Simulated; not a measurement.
# Changing the gap L

Model: sublimation growth of silicon carbide: vapour species, transport through an inert gas, growth rate and heat balance. Computed by a small Python program. Command: `OMP_NUM_THREADS=1 python calculate.py 3120956 3120957 out.jsonl pvt sweep`. One thread of a shared host (Intel(R) Xeon(R) Processor @ 2.30GHz), about 0.01 s of CPU time with the checks.

One-dimensional transport from source to seed; both surfaces are in equilibrium with SiC and carbon. Silicon is in excess in the vapour, so the carbon flux sets the growth. Molar volume of SiC 12.47 cm^3/mol; masses 28.09, 68.18 and 52.11 g/mol for Si, Si2C and SiC2.

Inputs (values chosen for the exercise, of the order of those over SiC in contact with graphite):
```
quantity                         value    unit
A(Si)                            12.83       -
B(Si)                            27530       K
A(Si2C)                          14.85       -
B(Si2C)                          34230       K
A(SiC2)                          15.15       -
B(SiC2)                          34030       K
seed temperature T                2280       K
source less seed temperature       120       K
inert gas pressure p             13000      Pa
diffusivity at 273 K and 1e5 Pa   0.11  cm^2/s
temperature exponent of D         1.61       -
sticking coefficient alpha        0.72       -
boule length                       3.5      cm
```

Constants: k_B = 1.380649e-23 J/K; u = 1.6605390666e-27 kg; N_A = 6.02214076e+23 1/mol.

Method:
- log10(p_i/Pa) = A_i - B_i/T.
- D = D0 (T_m/273)^n (1e5/p) at the mean temperature T_m. Flux of species i: J_i = (p_source - p_seed)/(R_d + R_i), R_d = k_B T_m L/D, R_i = 2 sqrt(2 pi m_i k_B T_m)/alpha for the two surfaces. Growth rate = (J_Si2C + 2 J_SiC2) V_m/N_A.
- Excess silicon = (J_Si + 2 J_Si2C + J_SiC2)/(J_Si2C + 2 J_SiC2) - 1.

One run for each value:
```
gap L (cm)  growth rate (mm/h)  R_d/R_i for SiC2
0.05                   0.21637              16.3
0.11                   0.10162              35.9
0.23                   0.04932              75.0
0.48                   0.02380             156.6
1.00                   0.01146             326.3
2.20                   0.00522             717.9
4.70                   0.00244            1533.6
10.00                  0.00115            3263.0
```

What does the table show, and why?

Over the rows, growth rate (mm/h) falls from 0.216 to 0.00115 (exponent d ln y / d ln x about -0.99 throughout); R_d/R_i for SiC2 rises from 16.3 to 3260 (exponent d ln y / d ln x about 1.0 throughout). The exponent of growth rate stays between -1.00 and -0.96, near -1: diffusion through the gas.
